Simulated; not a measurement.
# Sublimation growth of silicon carbide: vapour species, transport through an inert gas, growth rate and heat balance, step by step

A worked calculation. Computed by a small Python program that keeps every step. Command: `OMP_NUM_THREADS=1 python calculate.py 3121210 3121211 out.jsonl pvt walk`. One thread of a shared host (Intel(R) Xeon(R) Processor @ 2.30GHz), about 0.01 s of CPU time with the checks. Intermediate numbers are printed to about 6 digits and carried at full precision; extremes and crossings named in words are read from the listed rows.

One-dimensional transport from source to seed; both surfaces are in equilibrium with SiC and carbon. Silicon is in excess in the vapour, so the carbon flux sets the growth. Molar volume of SiC 12.47 cm^3/mol; masses 28.09, 68.18 and 52.11 g/mol for Si, Si2C and SiC2.

Inputs (values chosen for the exercise, of the order of those over SiC in contact with graphite):

| quantity | value | unit |
|---|---|---|
| A(Si) | 12.83 | - |
| B(Si) | 27470 | K |
| A(Si2C) | 14.95 | - |
| B(Si2C) | 34200 | K |
| A(SiC2) | 15.06 | - |
| B(SiC2) | 34070 | K |
| seed temperature T | 2460 | K |
| source less seed temperature | 110 | K |
| gap L | 1.7 | cm |
| inert gas pressure p | 580 | Pa |
| diffusivity at 273 K and 1e5 Pa | 0.089 | cm^2/s |
| temperature exponent of D | 1.8 | - |
| sticking coefficient alpha | 1 | - |
| thermal conductivity of the crystal | 0.2 | W/(cm K) |
| heat released per mole of SiC | 602 | kJ/mol |
| boule length | 2.6 | cm |

Constants: k_B = 1.380649e-23 J/K; u = 1.6605390666e-27 kg; N_A = 6.02214076e+23 1/mol.

## Vapour at seed and source

log10(p_i/Pa) = A_i - B_i/T. Si/C = (p_Si + 2 p_Si2C + p_SiC2)/(p_Si2C + 2 p_SiC2); the carbon carried is p_Si2C + 2 p_SiC2.

pressures at the seed (Pa): Si 46.0610, Si2C 11.1573, SiC2 16.2333

pressures at the source (Pa): Si 138.447, Si2C 43.914, SiC2 63.561

Si/C in the vapour at the seed = 1.93951

total at the source = 245.923 Pa

ratio of carbon carried, source over seed = 3.92070

Si is the main species at the seed. Caution: the vapour is not dilute in the inert gas, so convective (Stefan) flow, left out here, raises the flux.

## Transport and growth rate

D = D0 (T_m/273)^n (1e5/p) at the mean temperature T_m. Flux of species i: J_i = (p_source - p_seed)/(R_d + R_i), R_d = k_B T_m L/D, R_i = 2 sqrt(2 pi m_i k_B T_m)/alpha for the two surfaces. Growth rate = (J_Si2C + 2 J_SiC2) V_m/N_A. Excess silicon = (J_Si + 2 J_Si2C + J_SiC2)/(J_Si2C + 2 J_SiC2) - 1.

D = 835.291 cm^2/s

R_d/R_i for SiC2 = 25.7168

fluxes (1/(cm^2 s)): Si 1.27101e+18, Si2C 4.43785e+17, SiC2 6.44637e+17

growth rate = 1.29191 mm/h

excess silicon per SiC grown = 0.617497

time for the boule at this rate = 20.1253 h

Diffusion through the gas limits the rate. These fluxes carry 0.62 silicon atoms per SiC beyond what growth needs; they must escape or react with the walls, and the source is left rich in carbon.

## Self-heating of the growth face

The heat of growth q = rate x heat/V_m must flow back through the boule and raises its face by q h/k. With the back of the boule held at T, the face sits at T + x where x = q(T + x, dT - x) h/k; other heat flows are left out.

heat of growth at the first rate = 1.73244 W/cm^2

rise of the face x = 20.2828 K

rate with self-heating = 1.16348 mm/h

loss of rate = 9.94131 %

## Pressure as the throttle

The formulas are those given above.

Against the inert gas pressure:

| p (Pa) | D (cm^2/s) | R_d/R_i for SiC2 | rate (mm/h) |
|---|---|---|---|
| 10 | 4.84469e+04 | 4.43393e-01 | 2.33879e+01 |
| 30 | 1.61490e+04 | 1.33018e+00 | 1.46111e+01 |
| 100 | 4.84469e+03 | 4.43393e+00 | 6.31846e+00 |
| 300 | 1.61490e+03 | 1.33018e+01 | 2.41052e+00 |
| 1000 | 4.84469e+02 | 4.43393e+01 | 7.61704e-01 |
| 3000 | 1.61490e+02 | 1.33018e+02 | 2.57829e-01 |
| 10000 | 4.84469e+01 | 4.43393e+02 | 7.77698e-02 |
| 30000 | 1.61490e+01 | 1.33018e+03 | 2.59636e-02 |
| 80000 | 6.05586e+00 | 3.54714e+03 | 9.74111e-03 |

The exponent d ln(rate)/d ln p is -0.43 between the first rows and -1.00 between the last; R_d equals R_i at p = 23 Pa. At 8e4 Pa the rate is 0.013 of that at 1000 Pa, which is why a high pressure can hold growth back during heat-up. Rows with p below a few times 250 Pa, the vapour pressure of the source, are outside the dilute model.

Checks made by the program: small-dT limit of the rate against the derivative of the pressures (relative difference 6e-06).
